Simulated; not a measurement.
Changing the width sigma of ln R: competing polymorphs of an oxide film: bulk, surface, grain-boundary, dopant and field terms. Computed by a small Python program. Command: `OMP_NUM_THREADS=1 python calculate.py 3004528 3004529 out.jsonl polymorph sweep`. One thread of a shared host (Intel(R) Xeon(R) Processor @ 2.30GHz), about 0.01 s of CPU time with the checks.

Phases: monoclinic m (reference), polar orthorhombic o, tetragonal t. Free energies per formula unit (f.u.); 1 J/m^2 x angstrom^3/nm = 6.241509 meV.

Inputs (values chosen for the exercise, of the order of those of hafnia and zirconia): energy of the polar phase o over m = 52.6 meV/f.u.; energy of the tetragonal phase t over m = 85.2 meV/f.u.; entropy of o over m = 0.007 meV/(f.u. K); entropy of t over m = 0.074 meV/(f.u. K); surface energy of m = 2.92 J/m^2; surface energy of o = 2.5 J/m^2; surface energy of t = 2.44 J/m^2; volume per formula unit Omega = 32.7 angstrom^3; film thickness h = 14 nm; temperature T = 1100 K; dopant content x = 4 %; shift of o per % of dopant = -4.9 meV/f.u.; shift of t per % of dopant = -12 meV/f.u.; interlayer thickness (SiO2) = 0.97 nm.

Geometry: free particles.

permittivities of m, o, t: [22, 29, 41]

Method:
- Bulk term b = H - T S + (shift) x, zero for m. The undoped bulk turns from m to t at T = H_t/S_t.
- With G = b + gamma Omega A (b the bulk free energy per formula unit, A the area per volume), two phases i, j cross at A_ij = (b_j - b_i)/(Omega (gamma_i - gamma_j)); o has a window only if A_mo < A_ot.
- Grain radii are log-normal by volume with median R and width sigma; the share with A above A* is that with radius below R*, R* = 3/A* (all if A* <= 0), share = (1/2) erfc[-ln(R*/R)/(sqrt 2 sigma)]. Effective permittivity of a layer of thickness h built of such grains, taken in parallel: sum of share x eps; EOT = interlayer + 3.9 h/eps.

One run for each value:
```
width sigma of ln R  share of o  effective permittivity
0.1                           0                      41
0.2                           0                      41
0.3                           0                      41
0.4                           0                      41
0.5                           0                      41
0.6                           0                      41
0.7                           0                      41
0.8                           0                      41
```

Over the rows, share of o does not change; effective permittivity does not change.

Extremes, crossings and ranges named in words are read from the listed rows.
